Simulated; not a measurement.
# X-ray reflectivity of a thin film on silicon: critical angles, Parratt recursion, fringes and roughness, step by step

A worked calculation. Computed by a small Python program that keeps every step. Command: `OMP_NUM_THREADS=1 python calculate.py 3121487 3121488 out.jsonl xrr walk`. One thread of a shared host (Intel(R) Xeon(R) Processor @ 2.30GHz), about 0.01 s of CPU time with the checks. Intermediate numbers are printed to about 7 digits and carried at full precision; extremes and crossings named in words are read from the listed rows.

n = 1 - delta + i beta; the classical electron radius is r_e = 2.8179403e-6 nm. Layer 0 is vacuum, 1 the film, 2 the substrate.

Inputs (values chosen for the exercise, modelled on Al2O3 on silicon, copper K-alpha radiation): wavelength lambda = 0.15406 nm; film density rho = 3.09 g/cm^3; effective electrons per unit mass, film = 0.493 mol/g; beta/delta, film = 0.012; film thickness d = 30.5 nm; roughness of the surface sigma_1 = 0.4 nm; roughness of the interface sigma_2 = 0.76 nm; substrate density = 2.33 g/cm^3; effective electrons per unit mass, substrate = 0.507 mol/g; beta/delta, substrate = 0.023; grazing angle theta = 1.15 degrees.

Constants: N_A = 6.02214076e+23 1/mol.

## Optical constants

delta = r_e lambda^2 rho_e/(2 pi), rho_e = density x electrons per mass x N_A; critical angle sqrt(2 delta), q_c = 4 sqrt(pi r_e rho_e).

Constants:
```
layer      rho_e (1/nm^3)         delta          beta  critical angle (degrees)  q_c (1/nm)
film             917.3949  9.765354e-06  1.171843e-07                 0.2532105   0.3604782
substrate        711.4015  7.572626e-06  1.741704e-07                 0.2229774   0.3174375
```

The film is denser in electrons than the substrate, and thick enough to set the edge of total reflection.

## Critical angle of the film

The formulas are those given above.

critical angle of the film = 0.2532105 degrees

## Reflectivity at one angle

k_j = (2 pi/lambda) sqrt(sin^2 theta - 2 delta_j + 2 i beta_j); r_ij = (k_i - k_j)/(k_i + k_j) x exp(-2 k_i k_j sigma^2) (Nevot-Croce); r = (r_01 + r_12 p)/(1 + r_01 r_12 p), p = exp(2 i k_1 d); R = |r|^2.

k_0, k_1, k_2 (1/nm): [0.8185327, 0.7984420+0.0002441i, 0.8029970+0.0003608i]

1000 r_01 = 10.08005-0.12465i

1000 r_12 = -1.356211-0.033462i

p = 0.0101257-0.9851669i

reflectivity R = 1.021350e-04

q = 4 pi sin(theta)/lambda = 1.637065 1/nm

## Fringe period, contrast and decay

Far above the critical angle the period is d theta = lambda/(2 d), or 2 pi/d in q; the envelope runs between (|r_01| - |r_12 p|)^2 and (|r_01| + |r_12 p|)^2; contrast = 2 a b/(a^2 + b^2) with a = |r_01|, b = |r_12 p|; roughness factors on the amplitudes are about exp(-q^2 sigma^2/2).

period in theta = 0.1447047 degrees

period in q = 0.2060061 1/nm

contrast = 0.2605901

roughness factor, surface = 0.8070266

roughness factor, interface = 0.4611744

## Thickness from the minima

Minima of R theta^4 are located on 6001 points over 7.5 periods, from 1.15 times the larger critical angle. With refraction, sin^2(theta_m) = 2 delta + m^2 (lambda/(2 d))^2, m integer or half-integer; the first six minima are used, and the first order is the one that minimises the largest residual of the least-squares line plus the distance of its intercept from 2 delta. Without refraction, d = lambda/(2 x mean step of sin theta).

Minima:
```
order m  theta (degrees)   sin^2 theta
1              0.2922773  2.602203e-05
2              0.3848883  4.512505e-05
3              0.5024609  7.690386e-05
4              0.6314290  1.214468e-04
5              0.7661853  1.788119e-04
6              0.9040165  2.489267e-04
```

d with refraction = 30.52408 nm

d without refraction = 36.07547 nm

Against d = 30.5 nm the errors are +0.08 % with and +18.28 % without refraction. The orders are integers, as r_01 and r_12 have opposite signs for a film denser than the substrate.

## Which roughness does what

R is averaged over one period above each angle (64 points); contrast = (max - min)/(max + min) of R theta^4 over that period. Cases: smooth; only sigma_1; only sigma_2; both.

Mean R and contrast:
```
theta (degrees)      R smooth   contrast    R, sigma_1  contrast, sigma_1    R, sigma_2  contrast, sigma_2       R, both  contrast, both
0.8              5.486355e-04  0.4387879  4.442413e-04          0.5021034  5.297100e-04       3.010030e-01  4.254266e-04       0.3533501
1.2              1.100968e-04  0.4299696  6.867174e-05          0.5644780  1.053114e-04       1.756530e-01  6.386286e-05       0.2558448
1.8              2.302574e-05  0.4273251  8.432143e-06          0.7055336  2.161813e-05       6.169847e-02  7.112250e-06       0.1527792
2.5              6.340027e-06  0.4266531  1.053570e-06          0.9327627  5.965791e-06       9.708112e-03  7.136846e-07       0.1177403
3.5              1.684746e-06  0.4263273  1.088340e-07          0.8382156  1.594120e-06       2.990835e-04  2.612462e-08       0.1628754
```

At 2.5 degrees sigma_1 alone multiplies the mean R by 0.17 and sigma_2 alone by 0.94; the contrast goes from 0.43 (smooth) to 0.93 and 0.01.

Checks made by the program: smooth bare substrate far above q_c against (q_c/2q)^4 (relative difference 1e-03).
